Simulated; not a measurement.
Worked calculation: X-ray photoelectron analysis of a thin oxide on a semiconductor: attenuation lengths, thickness, angle series and band offsets. Computed by a small Python program that keeps every step. Command: `OMP_NUM_THREADS=1 python calculate.py 3110862 3110863 out.jsonl xps walk`. One thread of a shared host (Intel(R) Xeon(R) Processor @ 2.30GHz), about 0.01 s of CPU time with the checks. Intermediate numbers are printed to about 6 digits and carried at full precision; extremes and crossings named in words are read from the listed rows.

The same element is seen in the oxide and in the substrate, at nearly the same kinetic energy; films are flat and uniform, and the work function is ignored.

Inputs (values chosen for the exercise, modelled on SiO2 on 4H-SiC): photon energy = 1253.6 eV; binding energy of the core level = 100.5 eV; oxide density = 2.23 g/cm^3; oxide formula mass = 60.08 g/mol; valence electrons per oxide formula = 16; oxide gap = 8.85 eV; substrate density = 3.21 g/cm^3; substrate formula mass = 40.1 g/mol; valence electrons per substrate formula = 8; substrate gap = 3.26 eV; oxide thickness d = 3.1 nm; emission angle from the normal = 45 degrees; attenuation length over inelastic mean free path = 0.89; carbon overlayer = 0.62 nm; counts in the two peaks together = 100000; valence band offset used to make the data = 2.94 eV; core level less valence band top, substrate = 98.86 eV; core level less valence band top, thick oxide = 98.58 eV; field in the oxide = 1 MV/cm.

## Inelastic mean free paths

TPP-2M: lambda = E/(E_p^2 [b ln(c E) - C/E + D/E^2]) in angstrom, E_p = 28.8 sqrt(N_v rho/M), b = -0.10 + 0.944/sqrt(E_p^2 + E_g^2) + 0.069 rho^0.1, c = 0.191/sqrt(rho), U = N_v rho/M, C = 1.97 - 0.91 U, D = 53.4 - 20.8 U, with E = photon energy less binding energy in eV. Attenuation length L = factor x lambda.

kinetic energy E = 1153.1 eV

Terms:
```
layer      E_p (eV)          b         c  lambda (nm)
oxide       22.1942  0.0142702  0.127903      3.34167
substrate   23.0472  0.0180911  0.106606      2.52796
```

L in the oxide = 2.97408 nm

L in the substrate = 2.24988 nm

## Peak ratio

R_0 = (rho_o/M_o) L_o/((rho_s/M_s) L_s); peak ratio R = I_ox/I_sub = R_0 [exp(d/(L_o cos theta)) - 1]; hence d = L_o cos theta ln(1 + R/R_0). A carbon layer weakens both peaks alike, by exp(-d_C/(L_o cos theta)) if its L is taken equal to L_o. This R_0 leaves out intrinsic losses from the substrate peak, so calibrated values can be larger.

R_0 = 0.612925

d/(L_o cos theta) = 1.47409

ratio R = 2.06375

oxide share of the counts = 0.673603

attenuation by carbon = 0.744667

depth 3 L_o cos theta = 6.30898 nm

## Error budget of the thickness

With x = d/(L_o cos theta): d ln d/d ln R = (1 - exp(-x))/x = -d ln d/d ln R_0; counting error of R = 1/sqrt(N f (1 - f)), f the oxide share, which times the sensitivity gives that of d; an angle error adds tan(theta) d theta; d is proportional to L_o at fixed R_0. Assumed errors: 5 % in R_0, 1 degree, 5 % in L_o.

sensitivity to R = 0.523044

counting error of d = 0.352747 %

R_0 = 2.61522 %

angle = 1.74533 %

L_o = 5 %

The attenuation length is the largest of these terms.

## Angle series: uniform film or islands?

Islands: half of the surface carries 2 d and half none, R = R_0 (1/2)(1 - t)/(1/2 + t/2) with t = exp(-2 d/(L_o cos theta)); the apparent thickness is read with the uniform formula.

Against the angle:
```
theta (degrees)  R, uniform  R, islands  apparent d, islands (nm)
0                    1.1252    0.477352                   1.71291
20                   1.2455    0.492664                   1.64858
35                   1.5750    0.523722                   1.50460
45                   2.0638    0.551850                   1.35021
55                   3.1596    0.581399                   1.13797
65                   6.6072    0.604154                   0.86219
75                  33.7773    0.612536                   0.53331
```

A uniform film gives d = 3.1 nm at every angle. The island film of the same volume reads 1.71 nm at normal emission and 0.533 nm at 75 degrees; its ratio cannot pass R_0, since the bare half always shows the substrate.

## Band offsets by core levels

Valence band offset = (E_core - E_v)(substrate) - (E_core - E_v)(oxide) + (core level separation at the interface, oxide less substrate). The separation is made here from the given offset; a uniform field F that raises the binding energy towards the surface shifts the oxide peak by e F <z>, <z> = d/(1 - exp(-x)) - d/x, x = d/(L_o cos theta), being the mean distance from the interface. Conduction band offset = oxide gap - substrate gap - valence band offset.

separation without field = 2.66 eV

<z> = 1.91769 nm

separation with field = 2.85177 eV

apparent valence band offset = 3.13177 eV

true conduction band offset = 2.65 eV

apparent conduction band offset = 2.45823 eV

The field biases both offsets by 0.19 eV, in opposite directions.

Checks made by the program: thickness recovered (relative difference below 1e-10).
